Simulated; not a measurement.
# From one set of inputs to another, one input at a time

Model: transient enhanced diffusion after implantation: plus-n interstitials, dissolving clusters and loss to the surface. Computed by a small Python program. Command: `OMP_NUM_THREADS=1 python calculate.py 3004519 3004520 out.jsonl ted ladder`. One thread of a shared host (Intel(R) Xeon(R) Processor @ 2.30GHz), about 0.01 s of CPU time with the checks.

The implant leaves n Q interstitials in clusters at depth R_p. While clusters last they hold the free interstitials at a supersaturation S = C_I/C_I*; interstitials drain to the surface, and the part f_I of the dopant diffusion that uses interstitials speeds up in proportion to S.

The inputs printed are set A. Set A is modelled on phosphorus in silicon; the values taken over come from a set modelled on boron in silicon. Inputs not listed in the table keep their values of set A, so the rows need not describe a real material.

Inputs (values chosen for the exercise, modelled on phosphorus in silicon): dopant prefactor D0 = 4.96 cm^2/s; dopant activation energy E = 3.69 eV; interstitial share f_I of the diffusion = 1; prefactor of D_I C_I* = 1.1e+26 1/(cm s); activation energy of D_I C_I* = 5 eV; prefactor S0 of the supersaturation = 0.00016; energy E_S of the supersaturation = 1.46 eV; implant dose Q = 1.2e+14 1/cm^2; interstitials kept per ion n = 1; depth of the damage R_p = 5.1 nm; surface recombination length L_s = 11 nm; starting width of the dopant profile sigma_0 = 11 nm; anneal (peak) temperature T = 725 C; hold time t = 1000 s.

Anneal: isothermal.

Constants: k_B = 8.617333262e-05 eV/K.

Method:
- D* = D0 exp(-E/(k_B T)); D_I C_I* = P0 exp(-E_I/(k_B T)); S = 1 + S0 exp(E_S/(k_B T)); flux to the surface J = D_I C_I* (S - 1)/(R_p + L_s); D/D* = f_I S + (1 - f_I)/S, taking vacancies as depleted to 1/S. 1 nm = 1e-7 cm.
- Temperatures in kelvin are T(C) + 273.15.
- The clusters last tau = n Q/J. If they dissolve fully at this T, the extra budget is (D/D* - 1) D* tau.
- Isothermal: T is constant for the time t. Integrate dN/dt = -J while N > 0 from N = n Q, and d(Dt)/dt = D* (D/D*) while N > 0, D* afterwards; sigma^2 = sigma_0^2 + 2 (Dt).

Each row keeps all changes above it:
```
input moved                                                                              from             to  budget (Dt) with the transient (cm^2)  duration tau (s)  extra budget if complete (cm^2)
set A                                                                                       -              -                              4.367e-12              8211                        3.585e-11
hold time t (s)                                                                          1000           1100                              4.804e-12              8211                        3.585e-11
implant dose Q (1/cm^2)                                                               1.2e+14        2.5e+13                              4.804e-12              1711                        7.468e-12
depth of the damage R_p (nm)                                                              5.1             96                              4.804e-12             11368                        4.963e-11
surface recombination length L_s (nm)                                                      11             13                              4.804e-12             11581                        5.056e-11
prefactor S0 of the supersaturation and energy E_S of the supersaturation (eV)  0.00016, 1.46  8.3e-05, 1.48                              3.145e-12             17693                        5.056e-11
starting width of the dopant profile sigma_0 (nm)                                          11             22                              3.145e-12             17693                        5.056e-11
prefactor of D_I C_I* (1/(cm s)) and activation energy of D_I C_I* (eV)            1.1e+26, 5  1.2e+26, 4.97                              3.145e-12             11443                        3.270e-11
```

Budget (Dt) with the transient goes from 4.37e-12 to 3.14e-12, a factor 0.720 in all. The largest single move comes from prefactor S0 of the supersaturation with energy E_S of the supersaturation (a factor 0.655), and hold time t works against it (a factor 1.10). Duration tau goes from 8210 to 11400, a factor 1.39 in all. The largest single move comes from depth of the damage R_p (a factor 6.65), and implant dose Q works against it (a factor 0.208). Extra budget if complete goes from 3.58e-11 to 3.27e-11, a factor 0.912 in all. The largest single move comes from depth of the damage R_p (a factor 6.65), but it runs against the net change; the largest move in the direction of the net change is implant dose Q (a factor 0.208). The single moves hold for this order of the switches; the total does not depend on the order.

Caution (all rows): a constant S is a simplification: real clusters ripen, so S falls during the anneal; extrinsic diffusion, dopant clustering and the effect of the surface on the dopant profile are ignored.

Extremes, crossings and ranges named in words are read from the listed rows.
